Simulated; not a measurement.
# From acoustic rate back to carrier energy E

Model: scattering rates of a carrier in a spherical band by Fermi's golden rule. Computed by a small Python program. Command: `OMP_NUM_THREADS=1 python calculate.py 3016747 3016748 out.jsonl scatter inv`. One thread of a shared host (Intel(R) Xeon(R) Processor @ 2.30GHz), about 0.01 s of CPU time with the checks.

For isotropic or elastic processes the rate listed is the momentum relaxation rate; for polar optical scattering the out-scattering rate W and the momentum rate W (1 - (k'/k) <cos>) differ. Transfer to upper valleys is left out, so total rates above their minima (about 0.3 eV in GaAs) are too low.

Inputs (values chosen for the exercise, modelled on InP):

| quantity | value | unit |
|---|---|---|
| effective mass m | 0.0753 | m_0 |
| density rho | 4810 | kg/m^3 |
| sound velocity v_l | 5110 | m/s |
| acoustic deformation potential D_A | 6 | eV |
| temperature T | 300 | K |

Crystal: polar. Band: parabolic. Impurity formula: Conwell-Weisskopf. Further scattering: none.

Constants: k_B = 1.380649e-23 J/K; e = 1.602176634e-19 C; hbar = 1.054571817e-34 J s; m_0 = 9.1093837015e-31 kg.

Method. Parabolic band: E = hbar^2 k^2/(2 m), speed v = hbar k/m, states per spin, volume and energy g(E) = m k/(2 pi^2 hbar^2). Masses are multiplied by m_0 and all formulas are in SI units. Acoustic deformation potential (elastic, equipartition, absorption and emission together): 1/tau = 2 pi k_B T D_A^2 g(E)/(hbar rho v_l^2).

Problem. A run gave the result below. Find the carrier energy E, known to lie between 120 and 250 meV.

acoustic rate = 3.24181e+11 1/s

Solution.

Each step takes the trial c = (a f_b - b f_a)/(f_b - f_a), f being the result less the target and a, b, c the logarithms of the listed values; c replaces end b, the old b replaces a if the sign of f changed, and otherwise f_a is halved.

Scan of the range:

| carrier energy E (meV) | acoustic rate (1/s) |
|---|---|
| 120 | 2.76295e+11 |
| 136 | 2.94139e+11 |
| 153 | 3.11981e+11 |
| 173 | 3.31746e+11 |
| 196 | 3.53110e+11 |
| 221 | 3.74955e+11 |
| 250 | 3.98798e+11 |

False position (Illinois rule, in the logarithm of the input) inside the bracket:

| step | end a | end b | trial | acoustic rate (1/s) |
|---|---|---|---|---|
| 1 | 153.000 | 173.000 | 165.053 | 3.24037e+11 |
| 2 | 173.000 | 165.053 | 165.198 | 3.24179e+11 |
| 3 | 173.000 | 165.198 | 165.202 | 3.24183e+11 |
| 4 | 165.198 | 165.202 | 165.200 | 3.24181e+11 |

Acoustic rate rises at every point of a 13-point scan of the range (every second point is shown), so one value fits; it is bracketed by 153 and 173. The scan shows a pure power law with exponent 0.5000, so scaling from any one row also gives the answer directly. Answer: carrier energy E = 165.2 meV.
